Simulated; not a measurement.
# Photoconductance decay in a wafer: bulk and surface recombination modes, and iron detection by pair splitting, step by step

A worked calculation. Computed by a small Python program that keeps every step. Command: `OMP_NUM_THREADS=1 python calculate.py 3114155 3114156 out.jsonl pcd walk`. One thread of a shared host (Intel(R) Xeon(R) Processor @ 2.30GHz), about 0.01 s of CPU time with the checks. Intermediate numbers are printed to about 5 digits and carried at full precision; extremes and crossings named in words are read from the listed rows.

Both faces of the wafer have the same S; injection is low and all coefficients are constant. x runs from -W/2 to W/2.

Inputs (values chosen for the exercise, modelled on p-type silicon):
```
quantity                                   value         unit
thickness W                                  725   micrometre
diffusivity D                               31.2       cm^2/s
bulk lifetime tau_b without iron            1100  microsecond
surface recombination velocity S           97000         cm/s
absorption coefficient alpha                  21         1/cm
iron density [Fe]                        1.9e+10       1/cm^3
electron cross section of Fe_i           4.9e-15         cm^2
effective electron cross section of FeB  2.1e-16         cm^2
thermal velocity v_th                    1.1e+07         cm/s
boron density N_A                        3.9e+15       1/cm^3
storage temperature T                        293            K
```

Constants: k_B = 8.617333262e-05 eV/K.

## Newton steps for the first mode

h = S W/(2 D). Solve f(b) = b sin b - h cos b = 0 from b = (pi/2) sqrt(h/(h + pi^2/4)), with f'(b) = (1 + h) sin b + b cos b; four steps.

h = 112.70

Steps:
```
step       b  residual f(b)
0     1.5539    -3.5289e-01
1     1.5570     1.2859e-06
2     1.5570              0
3     1.5570              0
4     1.5570              0
```

## Decay rates of the even modes

Even modes cos(a x) obey b tan b = S W/(2 D) with b = a W/2, odd modes sin(a x) obey -b cot b = S W/(2 D); each decays at the rate 1/tau_b + D a^2.

The first four even modes: b, surface rate and decay time:
```
n     b_n  surface rate D a^2 (1/s)  decay time (microsecond)
0   1.557                5.7558e+04                    17.104
1   4.671                5.1803e+05                     1.927
2   7.785                1.4390e+06                     0.694
3  10.899                2.8205e+06                     0.354
```

## Effective lifetime

tau_eff is the decay time of the first mode. The surface time is 1/(D a^2) of that mode; shortcuts for it are W/(2 S), W^2/(pi^2 D) and their sum, whose error is sum/surface time - 1.

tau_eff = 17.104 microsecond

surface time = 17.374 microsecond

W/(2 S) = 0.37371 microsecond

W^2/(pi^2 D) = 17.070 microsecond

error of the sum = 0.39984 %

tau_eff/tau_b = 0.015549

The surfaces are fast, and diffusion to them sets the surface time. tau_eff is only 0.016 of tau_b, so it understates the bulk lifetime.

## Weights of the modes

Light from one face makes n(x, 0) proportional to exp(-alpha (x + W/2)). Only even modes carry the thickness average: weight c_n = [sin b/b] int n cos(a x) dx / (int cos^2(a x) dx x mean n), with int exp(-alpha (x + W/2)) cos(a x) dx = [alpha cos b (1 - E) + a sin b (1 + E)]/(alpha^2 + a^2), E = exp(-alpha W), and int cos^2 = W/2 + sin(2 b)/(2 a).

weights c_0 to c_5: 0.78606  0.10526  0.03841  0.01960  0.01181  0.00785

## The decay curve

Mean density = sum_n c_n exp(-t/tau_n) over 60 modes; the local decay time is -1/(d ln n/dt).

Decay:
```
t / (W^2/(pi^2 D))  t (microsecond)  mean density/start  local decay time (microsecond)
0.02                          0.341             0.89306                           5.417
0.05                          0.853             0.82863                           8.192
0.10                          1.707             0.75825                          10.938
0.20                          3.414             0.66201                          13.984
0.50                          8.535             0.47850                          16.757
1.00                         17.070             0.28977                          17.097
2.00                         34.139             0.10681                          17.104
```

The local decay time goes from 5.42 to 17.1 microsecond against tau_eff = 17.1. Early on higher modes speed the decay, so a fit must start late.

## Iron from pair splitting

Low-injection rates add: 1/tau = 1/tau_eff + v_th sigma [Fe], with sigma of FeB before and of Fe_i after the pairs are split; [Fe] = C (1/tau_after - 1/tau_before), C = 1/(v_th (sigma_i - sigma_FeB)); a 1 % change needs about [Fe] = 0.01 C/tau_eff. The value for FeB is an effective one that includes re-emission from its level.

lifetime with pairs = 17.091 microsecond

lifetime after splitting = 16.809 microsecond

factor C = 1.9384e+13 microsecond/cm^3

drop of the lifetime = 1.6477 %

[Fe] for a 1 % change at this tau_eff = 1.1333e+10 1/cm^3

The other recombination paths cancel in the difference of rates, but they set how large the change is: 1.6 % asks for a careful measurement.

## Pairs form again

Association time tau_a = 5.7e5 (T/N_A) exp(0.66 eV/(k_B T)) s with T in K and N_A in 1/cm^3 (an empirical form); the unpaired share is exp(-t/tau_a).

tau_a = 160.67 min

time until 5 % have paired = 494.47 s

time until 99 % have paired = 12.332 h

Checks made by the program: Newton steps against bracketing (relative difference below 1e-10); sum of 400 weights (relative difference 2e-06).
